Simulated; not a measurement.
Inside a calculation. Model: crystal pulling from the melt: segregation, interface stability, heat balance and point-defect regime. Computed by a small Python program that keeps every step. Command: `OMP_NUM_THREADS=1 python calculate.py 3017292 3017293 out.jsonl pull walk`. One thread of a shared host (Intel(R) Xeon(R) Processor @ 2.30GHz), about 0.01 s of CPU time with the checks. Intermediate numbers are printed to about 6 digits and carried at full precision; extremes and crossings named in words are read from the listed rows.

A dilute solute; steady pulling with a flat interface unless it is found unstable.

Inputs (values chosen for the exercise, modelled on antimony in silicon):
```
quantity                         value          unit
equilibrium coefficient k0       0.024             -
initial melt concentration C0  5.4e+18        1/cm^3
diffusivity in the melt D      0.00021        cm^2/s
kinematic viscosity nu          0.0036        cm^2/s
crystal rotation                    12           rpm
pull rate V                       0.97        mm/min
gradient in the melt G_L             8          K/cm
solid conductivity k_S            21.4       W/(m K)
melt conductivity k_L             60.2       W/(m K)
latent heat per volume L          4080        J/cm^3
melting point T_m                 1685             K
interface energy gamma            0.36         J/m^2
frozen fraction g                 0.54             -
critical ratio xi_c               0.14  mm^2/(min K)
```

Loss from the melt surface: none.

Constants: k_B = 1.380649e-23 J/K.

## Boundary layer and effective coefficient

delta = 1.61 D^(1/3) nu^(1/6) omega^(-1/2), omega = 2 pi rpm/60; k_eff = k0/[k0 + (1 - k0) exp(-V delta/D)] (Burton, Prim and Slichter); the melt at the interface is enriched by k_eff/k0.

boundary layer delta = 334.204 micrometre

V delta/D = 0.257284

k_eff = 0.0308248

enrichment at the interface = 1.28437

k_eff has moved 0.7 % of the way from k0 to 1. A 10 % ripple of V gives striations of 2.49 % in C_s, since d ln k_eff/d ln V = (1 - k_eff) V delta/D.

## Concentration at the frozen fraction g

Axial profile: C_s = k_eff C0 (1 - g)^(k_eff - 1); bulk melt C_L = C_s/k_eff. Usable fraction: the g at which C_s has changed by 30 % from its first value (0.99 at most).

C_s = 3.53298e+17 1/cm^3

C_L = 1.14615e+19 1/cm^3

usable fraction = 0.237161

C_s rises along the crystal.

## Heat balance and the ratio V/G

k_S G_S = k_L G_L + L V; the largest rate for this G_S, with G_L = 0, is k_S G_S/L. Voronkov: the crystal grows vacancy-rich if V/G_S > xi_c and interstitial-rich if below; at fixed G_L the neutral rate solves V = xi_c G_S(V).

gradient in the solid G_S = 53.3271 K/cm

largest rate = 1.67824 mm/min

V/G_S = 0.181896 mm^2/(min K)

neutral pull rate = 0.567542 mm/min

V/G_S is 1.30 xi_c: vacancies survive and can cluster into voids. Latent heat makes up 58 % of the flux.

## Constitutional supercooling

Liquidus slope per concentration (van 't Hoff): |m| = k_B T_m^2 (1 - k0)/L. Solute gradient at the interface: G_C = (V/D) C_s (1 - k0)/k0. Constitutional supercooling sets in when |m| G_C > G_L. Critical C_s from the equality.

|m| = 9.37719e-21 K cm^3

|m| G_C = 1.03718 K/cm

critical C_s = 2.72507e+18 1/cm^3

ratio |m| G_C/G_L = 0.129647

The interface is stable by this test, with a margin of 7.7.

## Morphological stability

Liquidus slope per concentration (van 't Hoff): |m| = k_B T_m^2 (1 - k0)/L. Solute gradient at the interface: G_C = (V/D) C_s (1 - k0)/k0. Constitutional supercooling sets in when |m| G_C > G_L. Mullins-Sekerka for a thick solute layer: a ripple of wave number w grows if S(w) = -Gam w^2 - G* + |m| G_C (w* - V/D)/(w* - (1 - k0) V/D) > 0, Gam = gamma T_m/L, G* = (k_S G_S + k_L G_L)/(k_S + k_L), w* = V/(2D) + sqrt((V/(2D))^2 + w^2). The critical C_s is that at which the maximum of S over w is zero.

critical C_s, Mullins-Sekerka = 6.81393e+18 1/cm^3

wavelength at onset = 1202.84 micrometre

ratio to the constitutional value = 2.50046

The full theory allows 2.50 times more solute: the weighted gradient G* replaces G_L, and capillarity and lateral diffusion help. At g the interface is stable. Caution: the onset wavelength exceeds the stirred boundary layer, so flow cuts off the solute field assumed in this theory.

## Along the crystal

Axial profile: C_s = k_eff C0 (1 - g)^(k_eff - 1); bulk melt C_L = C_s/k_eff.

Axial profile:
```
g     C_s (1/cm^3)  C_s/C_s(0)  the same for k0, no loss  C_s over constitutional limit  C_s over Mullins-Sekerka limit
0.00   1.66454e+17      1.0000                    1.0000                        0.06108                        0.024428
0.20   2.06641e+17      1.2414                    1.2433                        0.07583                        0.030326
0.40   2.73089e+17      1.6406                    1.6464                        0.10021                        0.040078
0.60   4.04546e+17      2.4304                    2.4456                        0.14845                        0.059370
0.75   6.37964e+17      3.8327                    3.8691                        0.23411                        0.093626
0.85   1.04666e+18      6.2880                    6.3699                        0.38409                        0.153606
0.92   1.92483e+18     11.5637                   11.7648                        0.70634                        0.282485
0.97   4.98001e+18     29.9183                   30.6429                        1.82748                        0.730858
```

C_s changes by a factor 29.9 up to g = 0.97, against 30.6 for k0 without loss. The constitutional limit is passed from g = 0.97 on, the full limit nowhere.

Checks made by the program: the striation formula against a difference (relative difference below 1e-10).
